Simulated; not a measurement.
Worked calculation: photoconductance decay in a wafer: bulk and surface recombination modes, and iron detection by pair splitting. Computed by a small Python program that keeps every step. Command: `OMP_NUM_THREADS=1 python calculate.py 3111231 3111232 out.jsonl pcd walk`. One thread of a shared host (Intel(R) Xeon(R) Processor @ 2.30GHz), about 0.01 s of CPU time with the checks. Intermediate numbers are printed to about 6 digits and carried at full precision; extremes and crossings named in words are read from the listed rows.

Both faces of the wafer have the same S; injection is low and all coefficients are constant. x runs from -W/2 to W/2.

Inputs (values chosen for the exercise, modelled on p-type silicon):
```
quantity                                   value         unit
thickness W                                  525   micrometre
diffusivity D                               24.4       cm^2/s
bulk lifetime tau_b without iron              18  microsecond
surface recombination velocity S            5200         cm/s
absorption coefficient alpha                2700         1/cm
iron density [Fe]                          1e+10       1/cm^3
electron cross section of Fe_i           9.4e-15         cm^2
effective electron cross section of FeB  8.9e-16         cm^2
thermal velocity v_th                    1.1e+07         cm/s
boron density N_A                        2.6e+15       1/cm^3
storage temperature T                        300            K
```

Constants: k_B = 8.617333262e-05 eV/K.

## Newton steps for the first mode

h = S W/(2 D). Solve f(b) = b sin b - h cos b = 0 from b = (pi/2) sqrt(h/(h + pi^2/4)), with f'(b) = (1 + h) sin b + b cos b; four steps.

h = 5.59426

Steps:
```
step        b  residual f(b)
0     1.30852   -1.86735e-01
1     1.33635    2.42190e-04
2     1.33632    3.01258e-10
3     1.33632              0
4     1.33632              0
```

## Decay rates of the even modes

Even modes cos(a x) obey b tan b = S W/(2 D) with b = a W/2, odd modes sin(a x) obey -b cot b = S W/(2 D); each decays at the rate 1/tau_b + D a^2.

The first four even modes: b, surface rate and decay time:
```
n      b_n  surface rate D a^2 (1/s)  decay time (microsecond)
0  1.33632               6.32340e+04                   8.41825
1  4.08202               5.90040e+05                   1.54896
2  6.96021               1.71544e+06                   0.56465
3  9.93750               3.49692e+06                   0.28149
```

## Effective lifetime

tau_eff is the decay time of the first mode. The surface time is 1/(D a^2) of that mode; shortcuts for it are W/(2 S), W^2/(pi^2 D) and their sum, whose error is sum/surface time - 1.

tau_eff = 8.41825 microsecond

surface time = 15.8143 microsecond

W/(2 S) = 5.04808 microsecond

W^2/(pi^2 D) = 11.4453 microsecond

error of the sum = 4.29448 %

tau_eff/tau_b = 0.467681

tau_eff is only 0.47 of tau_b, so it understates the bulk lifetime.

## Weights of the modes

Light from one face makes n(x, 0) proportional to exp(-alpha (x + W/2)). Only even modes carry the thickness average: weight c_n = [sin b/b] int n cos(a x) dx / (int cos^2(a x) dx x mean n), with int exp(-alpha (x + W/2)) cos(a x) dx = [alpha cos b (1 - E) + a sin b (1 + E)]/(alpha^2 + a^2), E = exp(-alpha W), and int cos^2 = W/2 + sin(2 b)/(2 a).

weights c_0 to c_5: 0.312013  0.224670  0.140111  0.087279  0.056921  0.039021

## The decay curve

Mean density = sum_n c_n exp(-t/tau_n) over 60 modes; the local decay time is -1/(d ln n/dt).

Decay:
```
t / (W^2/(pi^2 D))  t (microsecond)  mean density/start  local decay time (microsecond)
0.02                         0.2289            0.650606                         1.04615
0.05                         0.5723            0.511106                         1.83458
0.10                         1.1445            0.399674                         2.85488
0.20                         2.2891            0.291441                         4.43408
0.50                         5.7227            0.163695                         7.30889
1.00                        11.4453            0.080253                         8.35416
2.00                        22.8907            0.020571                         8.41809
```

The local decay time goes from 1.05 to 8.42 microsecond against tau_eff = 8.42. Early on higher modes speed the decay, so a fit must start late.

## Iron from pair splitting

Low-injection rates add: 1/tau = 1/tau_eff + v_th sigma [Fe], with sigma of FeB before and of Fe_i after the pairs are split; [Fe] = C (1/tau_after - 1/tau_before), C = 1/(v_th (sigma_i - sigma_FeB)); a 1 % change needs about [Fe] = 0.01 C/tau_eff. The value for FeB is an effective one that includes re-emission from its level.

lifetime with pairs = 8.41132 microsecond

lifetime after splitting = 8.34561 microsecond

factor C = 1.06826e+13 microsecond/cm^3

drop of the lifetime = 0.781232 %

[Fe] for a 1 % change at this tau_eff = 1.26898e+10 1/cm^3

The other recombination paths cancel in the difference of rates, but they set how large the change is: 0.78 % is below a 1 % resolution.

## Pairs form again

Association time tau_a = 5.7e5 (T/N_A) exp(0.66 eV/(k_B T)) s with T in K and N_A in 1/cm^3 (an empirical form); the unpaired share is exp(-t/tau_a).

tau_a = 134.086 min

time until 5 % have paired = 412.663 s

time until 99 % have paired = 10.2915 h

Checks made by the program: Newton steps against bracketing (relative difference below 1e-10); sum of 400 weights (relative difference 3e-06).
